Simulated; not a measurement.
Comparisons within one model: quantum well in an electric field by finite differences. A value that a table varies takes the place of the one given here.

Finite differences on points z_i at the centres of cells of width h: H_ii = (c/h^2)(1/m_(i-1/2) + 1/m_(i+1/2)) + V_i, H_(i,i+1) = -(c/h^2)/m_(i+1/2), where m_(i+1/2) is the mean of the masses at the two points (the end values are repeated outwards), psi = 0 on the points beyond both ends, c = hbar^2/2m0. The field adds e F (z - z0) with z0 the middle of the structure; 1 kV/cm = 1e-5 eV/angstrom.

Constants: hbar^2/2m0 = 3.80998211 eV angstrom^2.

Inputs chosen for the exercise (near those of a GaAs well in AlAs, Gamma valley only: the X edge of AlAs, about 0.2 eV up, is left out; not measured data): layers = ((36, 1.021, 0.153), (54, 0, 0.0655), (36, 1.021, 0.153)) (each layer: thickness in angstrom, band edge in eV, mass in m0); hf = 0.5625 angstrom (cell width of the fine grid); Fs = (0, 83.3, 167, 250, 333, 417, 500) kV/cm (fields); F = 140 kV/cm (field along z); Lw = 54 angstrom (well width); Lb = 36 angstrom (each outer barrier); V0 = 1.021 eV (barrier height); mw = 0.0655 m0 (mass in the well); mb = 0.153 m0 (mass in the barriers).

## Stark shift

Fine grid. Perturbation theory: dE1 = e F z_11 - beta (e F)^2 with beta = sum_j z_1j^2/(E_j - E_1) over the 13 next levels at zero field, z from z0.

Levels against field:
```
F (kV/cm)  E1 (eV)  E2 (eV)  dE1 (meV)  second order (meV)  <z - z0> (angstrom)  E2 - E1 (meV)
0           0.0980   0.4039       0.00                0.00                  0.0          306.0
83.3        0.0976   0.4041      -0.41               -0.41                 -1.0          306.5
167         0.0963   0.4044      -1.64               -1.65                 -2.0          308.1
250         0.0943   0.4050      -3.67               -3.69                 -2.9          310.7
333         0.0915   0.4058      -6.47               -6.55                 -3.8          314.3
417         0.0879   0.4068     -10.09              -10.27                 -4.8          318.9
500         0.0836   0.4079     -14.40              -14.76                 -5.6          324.3
```

z_11 = 0.00 angstrom
beta = 590.6 angstrom^2/eV

At zero field the state is centred, so the shift starts as F^2; it turns linear only if the state is pulled to one side. At 500 kV/cm E1 has moved by -14.40 meV, where second order gives -14.76 meV; they differ by 2.5 % there. The electron moves by -5.6 angstrom, against the rise of the potential. E2 - E1 grows with the field; the ends are 306.0 and 324.3 meV.

## Order of mass and momentum

Fine grid. Hermitian kinetic operators m^a p m^b p m^a with 2a + b = -1: H_ii = (c/h^2) m_i^(2a) (m_(i-1/2)^b + m_(i+1/2)^b) + V_i, H_(i,i+1) = -(c/h^2) m_i^a m_(i+1)^a m_(i+1/2)^b; BenDaniel-Duke is a = 0. The halved form has H_ii = 2c/(h^2 m_i) + V_i and H_(i,i+1) = -(c/2h^2)(1/m_i + 1/m_(i+1)). The shifts are measured against BenDaniel-Duke; the last column repeats E1 with cells of hf/4.

Levels (eV):
```
operator                             E1       E2  E1 - E1(BDD) (meV)  E1 at hf/4
BenDaniel-Duke                   0.0968   0.4043                 0.0      0.0969
(1/m) p^2 + p^2 (1/m), halved   -0.3790  -0.3064              -475.8    -13.4929
m^(-1/2) p^2 m^(-1/2)            0.1376   0.5198                40.8      0.1377
m^(-1/4) p m^(-1/2) p m^(-1/4)   0.1181   0.4609                21.2      0.1182
one mass, the smallest           0.1182   0.4614                21.4      0.1182
```

The three forms m^a p m^b p m^a span 40.8 meV in E1, 13 % of E2 - E1; they differ only at the mass steps (largest to smallest mass 2.34), where m^a psi is the continuous quantity. Dropping the mass step altogether moves E1 by +21.4 meV. Refining the grid moves the halved form by -13114.0 meV, against at most 0.14 meV for the other three: at an abrupt step it has no limit as the grid is refined.

## What each parameter does

Three layers: barrier, well, barrier; fine grid. The Stark shift is E1(F) - E1(0). Each row changes one parameter from the base and keeps the others.

Results:
```
case              E1 (eV)  E2 - E1 (meV)  Stark shift (meV)  <z - z0> (angstrom)
base               0.0968          307.5              -1.16                -1.65
Lw = 63 angstrom   0.0764          244.8              -1.84                -2.62
Lb = 45 angstrom   0.0968          307.5              -1.16                -1.65
V0 = 1.225 eV      0.1020          321.5              -1.06                -1.51
mw = 0.0753 m0     0.0905          282.4              -1.20                -1.71
mb = 0.1224 m0     0.1025          316.3              -1.10                -1.57
F = 210 kV/cm      0.0954          309.3              -2.59                -2.46
```

The largest shifts from the base row, up to three for each result and ties (the steps differ in size, so this ranks the rows, not the parameters). E1 (eV): Lw -0.0204, mw -0.0064, mb +0.0057; unchanged at the printed digits by Lb. E2 - E1 (meV): Lw -62.7, mw -25.1, V0 +14.1; unchanged at the printed digits by Lb. Stark shift (meV): F -1.44, Lw -0.69, V0 +0.10; unchanged at the printed digits by Lb. <z - z0> (angstrom): Lw -0.97, F -0.81, V0 +0.14; unchanged at the printed digits by Lb.

A small program: `OMP_NUM_THREADS=1 python calculate.py 1281518 1281519 out.jsonl`; about 0.03 s, one thread, shared Intel(R) Xeon(R) Processor @ 2.30GHz.
